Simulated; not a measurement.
Inside a calculation. Model: photoconductance decay in a wafer: bulk and surface recombination modes, and iron detection by pair splitting. Computed by a small Python program that keeps every step. Command: `OMP_NUM_THREADS=1 python calculate.py 3110363 3110364 out.jsonl pcd walk`. One thread of a shared host (Intel(R) Xeon(R) Processor @ 2.30GHz), about 0.01 s of CPU time with the checks. Intermediate numbers are printed to about 6 digits and carried at full precision; extremes and crossings named in words are read from the listed rows.

Both faces of the wafer have the same S; injection is low and all coefficients are constant. x runs from -W/2 to W/2.

Inputs (values chosen for the exercise, modelled on p-type silicon): thickness W = 300 micrometre; diffusivity D = 23.3 cm^2/s; bulk lifetime tau_b without iron = 120 microsecond; surface recombination velocity S = 67 cm/s; absorption coefficient alpha = 17 1/cm; iron density [Fe] = 6.4e+11 1/cm^3; electron cross section of Fe_i = 4e-15 cm^2; effective electron cross section of FeB = 3.2e-16 cm^2; thermal velocity v_th = 1.1e+07 cm/s; boron density N_A = 1.5e+15 1/cm^3; storage temperature T = 285 K.

Constants: k_B = 8.617333262e-05 eV/K.

## Newton steps for the first mode

h = S W/(2 D). Solve f(b) = b sin b - h cos b = 0 from b = (pi/2) sqrt(h/(h + pi^2/4)), with f'(b) = (1 + h) sin b + b cos b; four steps.

h = 0.0431330

Steps:
```
step         b  residual f(b)
0     0.205893   -1.28918e-04
1     0.206204    9.45538e-08
2     0.206204              0
3     0.206204              0
4     0.206204              0
```

## Decay rates of the even modes

Even modes cos(a x) obey b tan b = S W/(2 D) with b = a W/2, odd modes sin(a x) obey -b cot b = S W/(2 D); each decays at the rate 1/tau_b + D a^2.

The first four even modes: b, surface rate and decay time:
```
n      b_n  surface rate D a^2 (1/s)  decay time (microsecond)
0  0.20620               4.40318e+03               7.85144e+01
1  3.15526               1.03097e+06               9.62187e-01
2  6.29004               4.09714e+06               2.43577e-01
3  9.42935               9.20740e+06               1.08510e-01
```

## Effective lifetime

tau_eff is the decay time of the first mode. The surface time is 1/(D a^2) of that mode; shortcuts for it are W/(2 S), W^2/(pi^2 D) and their sum, whose error is sum/surface time - 1.

tau_eff = 78.5144 microsecond

surface time = 227.109 microsecond

W/(2 S) = 223.881 microsecond

W^2/(pi^2 D) = 3.91369 microsecond

error of the sum = 0.301903 %

tau_eff/tau_b = 0.654287

The surfaces are slow against diffusion, so W/(2 S) is the larger part. tau_eff is only 0.65 of tau_b, so it understates the bulk lifetime.

## Weights of the modes

Light from one face makes n(x, 0) proportional to exp(-alpha (x + W/2)). Only even modes carry the thickness average: weight c_n = [sin b/b] int n cos(a x) dx / (int cos^2(a x) dx x mean n), with int exp(-alpha (x + W/2)) cos(a x) dx = [alpha cos b (1 - E) + a sin b (1 + E)]/(alpha^2 + a^2), E = exp(-alpha W), and int cos^2 = W/2 + sin(2 b)/(2 a).

weights c_0 to c_5: [0.999898, 0.000094, 0.000006, 0.000001, 0.000000, 0.000000]

## The decay curve

Mean density = sum_n c_n exp(-t/tau_n) over 60 modes; the local decay time is -1/(d ln n/dt).

Decay:
```
t / (W^2/(pi^2 D))  t (microsecond)  mean density/start  local decay time (microsecond)
0.02                        0.07827            0.998993                         77.8146
0.05                        0.19568            0.997489                         77.9516
0.10                        0.39137            0.994990                         78.0867
0.20                        0.78274            0.990021                         78.2431
0.50                        1.95685            0.975298                         78.4347
1.00                        3.91369            0.951280                         78.5037
2.00                        7.82739            0.905023                         78.5142
```

The local decay time goes from 77.8 to 78.5 microsecond against tau_eff = 78.5. Higher modes matter little here.

## Iron from pair splitting

Low-injection rates add: 1/tau = 1/tau_eff + v_th sigma [Fe], with sigma of FeB before and of Fe_i after the pairs are split; [Fe] = C (1/tau_after - 1/tau_before), C = 1/(v_th (sigma_i - sigma_FeB)); a 1 % change needs about [Fe] = 0.01 C/tau_eff. The value for FeB is an effective one that includes re-emission from its level.

lifetime with pairs = 66.7142 microsecond

lifetime after splitting = 24.4520 microsecond

factor C = 2.47036e+13 microsecond/cm^3

drop of the lifetime = 63.3482 %

[Fe] for a 1 % change at this tau_eff = 3.14637e+09 1/cm^3

The other recombination paths cancel in the difference of rates, but they set how large the change is: 63 % is easy to see.

## Pairs form again

Association time tau_a = 5.7e5 (T/N_A) exp(0.66 eV/(k_B T)) s with T in K and N_A in 1/cm^3 (an empirical form); the unpaired share is exp(-t/tau_a).

tau_a = 846.335 min

time until 5 % have paired = 2604.68 s

time until 99 % have paired = 64.9586 h

Checks made by the program: Newton steps against bracketing (relative difference below 1e-10); sum of 400 weights (relative difference below 1e-10).
